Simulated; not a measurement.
Competing polymorphs of an oxide film: bulk, surface, grain-boundary, dopant and field terms. Changing the width sigma of ln R. Computed by a small Python program. Command: `OMP_NUM_THREADS=1 python calculate.py 3011792 3011793 out.jsonl polymorph sweep`. One thread of a shared host (Intel(R) Xeon(R) Processor @ 2.30GHz), about 0.01 s of CPU time with the checks.

Phases: monoclinic m (reference), polar orthorhombic o, tetragonal t. Free energies per formula unit (f.u.); 1 J/m^2 x angstrom^3/nm = 6.241509 meV.

Inputs (values chosen for the exercise, of the order of those of hafnia and zirconia): energy of the polar phase o over m = 73 meV/f.u.; energy of the tetragonal phase t over m = 114 meV/f.u.; entropy of o over m = 0.01 meV/(f.u. K); entropy of t over m = 0.073 meV/(f.u. K); surface energy of m = 2.91 J/m^2; surface energy of o = 2.57 J/m^2; surface energy of t = 2.3 J/m^2; grain-boundary energy over surface energy = 0.63; volume per formula unit Omega = 33.3 angstrom^3; film thickness h = 17 nm; temperature T = 1100 K; dopant content x = 2.6 %; shift of o per % of dopant = -2.9 meV/f.u.; shift of t per % of dopant = -13 meV/f.u.; interlayer thickness (SiO2) = 0.71 nm.

Geometry: columnar grains in a film.

permittivities of m, o, t: [17, 29, 42]

Method:
- Bulk term b = H - T S + (shift) x, zero for m. The undoped bulk turns from m to t at T = H_t/S_t.
- With G = b + gamma Omega A (b the bulk free energy per formula unit, A the area per volume), two phases i, j cross at A_ij = (b_j - b_i)/(Omega (gamma_i - gamma_j)); o has a window only if A_mo < A_ot.
- Grain radii are log-normal by volume with median R and width sigma; the share with A above A* is that with radius below R*, R* = f_b/(A* - 2/h) (all grains if A* <= 2/h), share = (1/2) erfc[-ln(R*/R)/(sqrt 2 sigma)]. Effective permittivity of a layer of thickness h built of such grains, taken in parallel: sum of share x eps; EOT = interlayer + 3.9 h/eps.

One run for each value:
```
width sigma of ln R  share of o  effective permittivity
0.1                           0                      42
0.2                           0                      42
0.3                           0                      42
0.4                           0                      42
0.5                           0                      42
0.6                           0                      42
0.7                           0                      42
0.8                           0                      42
```

Over the rows, share of o does not change; effective permittivity does not change.

Extremes, crossings and ranges named in words are read from the listed rows.
